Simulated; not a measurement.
Virtual-crystal alloy A(1-x)B(x) in sp3s* tight binding, step by step. Values are carried at full precision from step to step, so a last printed digit may differ when a step is redone from the rounded ones.

Virtual crystal: a(x) = (1 - x) aA + x aB (Vegard); the six levels are averaged linearly; the seven couplings follow Harrison's rule, V(x) a(x)^2 = (1 - x) V_A aA^2 + x V_B aB^2. No spin-orbit coupling and no disorder. Gaps are measured from the top of the valence band at Gamma; the Delta value is the minimum on (kx,0,0) for kx from 0.5 to 1.

Inputs chosen for the exercise (A near a published set for GaP, B for GaAs; such sets place X and L only to about 0.5 eV; not measured data):
```
symbol  value                                                                                          unit      meaning
aA      5.451                                                                                          angstrom  lattice constant of A
aB      5.649                                                                                          angstrom  of B
pA      (-8.112, 1.129, -2.206, 4.12, 8.528, 7.195, -7.461, 2.156, 5.119, 4.275, 6.307, 4.656, 5.081)  eV        order Esa, Epa, Esc, Epc, Exa, Exc, Vss, Vxx, Vxy, Vsapc, Vscpa, Vxapc, Vpaxc
pB      (-8.366, 1.04, -2.66, 3.677, 8.571, 6.737, -6.468, 1.959, 5.082, 4.468, 5.781, 4.829, 4.801)   eV        the same for B
x       0.13                                                                                                     fraction of B
```

## Parameters of the alloy

Form a(x) and the thirteen parameters.

a(x) = 5.4767 angstrom

parameters (eV): Esa -8.1450, Epa 1.1174, Esc -2.2650, Epc 4.0624, Exa 8.5336, Exc 7.1355, Vss -7.3248, Vxx 2.1291, Vxy 5.1146, Vsapc 4.3023, Vscpa 6.2352, Vxapc 4.6806, Vpaxc 5.0430

Against a plain linear average the 1/a^2 rule changes Vss by +7.1 meV and Vxy by +0.4 meV.

## Levels at Gamma

The parameters stand in the order Esa, Epa, Esc, Epc, Exa, Exc, Vss, Vxx, Vxy, Vsapc, Vscpa, Vxapc, Vpaxc. At k = 0 the s levels are the roots of [[Esa, Vss], [Vss, Esc]] and the p levels those of [[Epa, Vxx], [Vxx, Epc]]; the direct gap runs from the lower p root to the lower of the two upper roots.

s roots (eV): -13.0978  2.6877

p roots (eV): 0.0013  5.1786

direct gap = 2.6865 eV

The lowest empty level at Gamma is s-like.

## The Hamiltonian at L

sp3s* tight binding, nearest neighbours only: anion (a) at 0, cation (c) at a/4 (1,1,1), orbitals s, px, py, pz, s* on each; k in units of 2 pi/a. With phases e_j = exp(i (pi/2) k.n_j) for n = (1,1,1), (1,-1,-1), (-1,1,-1), (-1,-1,1): g0 = (e1+e2+e3+e4)/4, g1 = (e1+e2-e3-e4)/4, g2 = (e1-e2+e3-e4)/4, g3 = (e1-e2-e3+e4)/4. The diagonal holds the levels Esa, Epa, Exa (s*) and Esc, Epc, Exc. Anion-cation block: <sa|sc> = Vss g0; <sa|xc> = Vsapc g1; <xa|sc> = -Vscpa g1; <xa|xc> = Vxx g0; <xa|yc> = <ya|xc> = Vxy g3, <xa|zc> = <za|xc> = Vxy g2, <ya|zc> = <za|yc> = Vxy g1; <s*a|xc> = Vxapc g1; <xa|s*c> = -Vpaxc g1; y and z take g2 and g3 in place of g1; s-s* and s*-s* vanish.

k = (1/2,1/2,1/2); parameters in the order Esa, Epa, Esc, Epc, Exa, Exc, Vss, Vxx, Vxy, Vsapc, Vscpa, Vxapc, Vpaxc.

g0, g1, g2, g3: 0.3536-0.3536i  -0.3536+0.3536i  -0.3536+0.3536i  -0.3536+0.3536i

H (eV), lower triangle (Hermitian):
```
                  sa               xa               ya               za              s*a       sc
sa           -8.1450
xa                 0           1.1174
ya                 0                0           1.1174
za                 0                0                0           1.1174
s*a                0                0                0                0           8.5336
sc   -2.5897-2.5897i   2.2045+2.2045i   2.2045+2.2045i   2.2045+2.2045i                0  -2.2650
xc   -1.5211-1.5211i   0.7527+0.7527i  -1.8083-1.8083i  -1.8083-1.8083i  -1.6548-1.6548i        0
yc   -1.5211-1.5211i  -1.8083-1.8083i   0.7527+0.7527i  -1.8083-1.8083i  -1.6548-1.6548i        0
zc   -1.5211-1.5211i  -1.8083-1.8083i  -1.8083-1.8083i   0.7527+0.7527i  -1.6548-1.6548i        0
s*c                0   1.7830+1.7830i   1.7830+1.7830i   1.7830+1.7830i                0        0

         xc      yc      zc     s*c
xc   4.0624
yc        0  4.0624
zc        0       0  4.0624
s*c       0       0       0  7.1355
```

## Levels at L

Diagonalise H; four bands are filled. The top of the valence band is the lower p root at Gamma.

levels (eV): -10.9102  -6.8711  -1.3198  -1.3198  2.3039  4.0735  6.4997  6.4997  9.6991  12.1435

gap from the valence top to L = 2.3027 eV

## The three valleys

The same at Gamma, along Delta and at L.

gaps (eV): Gamma 2.6865, Delta 2.3103, L 2.3027

position of the Delta minimum = 1.000 2 pi/a

In this model the alloy is indirect, with its lowest valley at L and the next 8 meV above. So small a spacing lies within the error of the model, so its order says little about the real alloy. The bowing from disorder and bond relaxation, left out here, lowers real gaps, by tenths of an eV in badly matched pairs.

## Checks

- Direct gap from the blocks against the full matrix: both 2.68649.

A small program: `OMP_NUM_THREADS=1 python calculate.py 1481144 1481145 out.jsonl`; about 0.04 s, one thread, shared Intel(R) Xeon(R) Processor @ 2.30GHz.
